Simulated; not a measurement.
Ellingham lines: oxide stability, oxygen pressures, gas ratios and reactions at interfaces: one step, computed by a small program.

dG = dH - T dS with constant dH and dS, pure solids at unit activity unless said otherwise, pressures in bar. The gas reaction is 2 H2 + O2 -> 2 H2O. Melting, changes of phase, lower oxides and carbides, which would bend or add lines, are left out.

Question. Temperature at which the supplied gas reduces oxide 1; reduction by carbon. With r* the gas ratio in equilibrium with oxide 1 (a higher ratio reduces it), r* = ratio at T_r = (dH_gas - dH_1)/(dS_gas - dS_1 + 2 R ln ratio), given only if between 300 and 2500 K. Carbon reduces oxide 1 at 1 bar of CO above T_C = (dH_C - dH_1)/(dS_C - dS_1); log10 p(CO) at T = (dG_1 - dG_C)/(2 R T ln 10).

Inputs (values chosen for the exercise, modelled on Ta2O5 (oxide 1) and Cr2O3 (oxide 2)): dH of oxide 1 = -813.4 kJ/mol O2; dS of oxide 1 = -160 J/(mol K); dH of the gas reaction = -492 kJ/mol O2; dS of the gas reaction = -110 J/(mol K); temperature T = 625 K; gas ratio supplied, reducing over oxidising = 0.42; dH of 2 C + O2 -> 2 CO = -223 kJ/mol O2; dS of 2 C + O2 -> 2 CO = 175 J/(mol K).

Reactions per mole of O2: 4/5 Ta + O2 -> oxide 1; 4/3 Cr + O2 -> oxide 2. Gas buffer: H2/H2O.

dG of oxide 1 = -713.4 kJ/mol O2

Constants: R = 8.314462618 J/(mol K).

Give: T_r; T_C; log10 p(CO).

Answer.

T_r: none between 300 and 2500 K

T_C = 1762.4 K

log10 p(CO) = -15.922

The CO line falls with T because the reaction makes gas, while oxide lines rise, so they cross. Pumping CO down to 1e-6 bar lowers T_C to 1045 K.
